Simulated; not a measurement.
Schottky barrier with interface states (Cowley-Sze model), image lowering and contact resistance. Inputs raised by 10 %, one at a time. Computed by a small Python program. Command: `OMP_NUM_THREADS=1 python calculate.py 3030105 3030106 out.jsonl pinning sens`. One thread of a shared host (Intel(R) Xeon(R) Processor @ 2.30GHz), about 0.02 s of CPU time with the checks.

An n-type semiconductor under a metal. The barrier lies between the Schottky-Mott limit phi_M - chi and the Bardeen limit E_g - E_n, E_n being the neutrality level of the interface states; the space-charge term of the full Cowley-Sze expression is left out.

Inputs (values chosen for the exercise, with gap, mass and screening modelled on ZnSe): gap E_g = 2.75 eV; electron affinity chi = 4.18 eV; metal work function phi_M = 5.66 eV; neutrality level E_n above the valence band = 1.32 eV; interface-state density D = 6.5e+12 cm^-2 eV^-1; dipole layer thickness delta = 0.27 nm; dipole layer constant eps_i = 2; dielectric constant eps_s = 9.44; electron mass m_e = 0.155 m_0; valleys M_c = 1; donor density N = 1e+16 cm^-3; temperature T = 350 K; reverse bias V_r = 3.7 V.

Pinning factor from: interface states.

Constants: e = 1.602176634e-19 C; eps_0 = 8.8541878128e-12 F/m; k_B = 8.617333262e-05 eV/K; m_0 = 9.1093837015e-31 kg; k_B = 1.380649e-23 J/K; h = 6.62607015e-34 J s; hbar = 1.054571817e-34 J s.

Method:
- S = 1/(1 + e^2 D delta/(eps_i eps_0)); for D per eV, e^2 D is the number e x D in SI units, with 1 cm^-2 = 1e4 m^-2.
- phi_B = S (phi_M - chi) + (1 - S)(E_g - E_n); the hole barrier is E_g - phi_B.
- N_c = 2 M_c (2 pi m_e k_B T/h^2)^(3/2); xi = E_c - E_F solves N = N_c F_1/2(-xi/k_B T) (bisection; full ionisation).
- F_1/2(eta) = (2/sqrt(pi)) int_0^infinity sqrt(x)/(1 + exp(x - eta)) dx, by the trapezoid rule in t = sqrt(x) with step 0.02 up to t = 12 (for eta < -12 by exp(eta) - exp(2 eta)/2^(3/2)).
- V_bi = phi_B - xi; W = sqrt(2 eps_s eps_0 (V_bi + V_r - k_B T/e)/(e N)); field at the metal E_m = e N W/(eps_s eps_0); image lowering sqrt(e E_m/(4 pi eps_s eps_0)).
- A* = 4 pi e m_e M_c k_B^2/h^3 (a simple valley count); J_s = A* T^2 exp(-phi/k_B T).
- J_0 uses phi_B; the reverse current uses phi_B less the image lowering, times 1 - exp(-V_r/k_B T).
- E_00 = (e hbar/2) sqrt(N/(m_e eps_s eps_0)), E_0 = E_00 coth(E_00/k_B T); scaling form of the contact resistivity rho_c = (k_B/(e A* T)) exp(phi_B/E_0), which is the thermionic result when E_00 << k_B T and keeps only the leading exponential of tunnelling when E_00 >> k_B T; image lowering is left out of it.

Runs:
```
input moved                                          from        to  J_0 (A/cm^2)  contact resistivity rho_c (ohm cm^2)  depletion width W (nm)  image lowering (eV)
base run                                                -         -    1.3992e-15                            2.0667e+13                  721.15             0.045919
neutrality level E_n above the valence band (eV)     1.32     1.452    2.5487e-15                            1.1352e+13                  719.84             0.045878
interface-state density D (cm^-2 eV^-1)           6.5e+12  7.15e+12    1.4265e-15                            2.0272e+13                  721.10             0.045918
dipole layer thickness delta (nm)                    0.27     0.297    1.4265e-15                            2.0272e+13                  721.10             0.045918
donor density N (cm^-3)                             1e+16   1.1e+16    1.3992e-15                            2.0580e+13                  687.78             0.047033
temperature T (K)                                     350       385    1.4357e-13                            2.2389e+11                  719.43             0.045865
dielectric constant eps_s                            9.44    10.384    1.3992e-15                            2.0746e+13                  756.34             0.042752
```

Exponents ln(y'/y) / ln(x'/x):
```
input                                           J_0  contact resistivity rho_c  depletion width W  image lowering
neutrality level E_n above the valence band   6.292                     -6.287             -0.019          -0.010
interface-state density D                     0.203                     -0.203             -0.001           0.000
dipole layer thickness delta                  0.203                     -0.203             -0.001           0.000
donor density N                               0.000                     -0.044             -0.497           0.252
temperature T                                48.588                    -47.478             -0.025          -0.012
dielectric constant eps_s                     0.000                      0.040              0.500          -0.750
```

Which inputs matter most for each result?

Among the inputs moved here: J_0 answers most in size to temperature T (exponent +48.588), next to neutrality level E_n above the valence band (+6.292); its exponent is below 0.0005 for donor density N, dielectric constant eps_s. Contact resistivity rho_c answers most in size to temperature T (exponent -47.478), next to neutrality level E_n above the valence band (-6.287). Depletion width W answers most in size to dielectric constant eps_s (exponent +0.500), and about equally to donor density N (-0.497). Its exponent -0.497 in donor density N: W goes as N^(-1/2). Image lowering answers most in size to dielectric constant eps_s (exponent -0.750), next to donor density N (+0.252); its exponent is below 0.0005 for interface-state density D, dipole layer thickness delta. Its exponent +0.252 in donor density N: the lowering goes as the root of the field, N^(1/4).
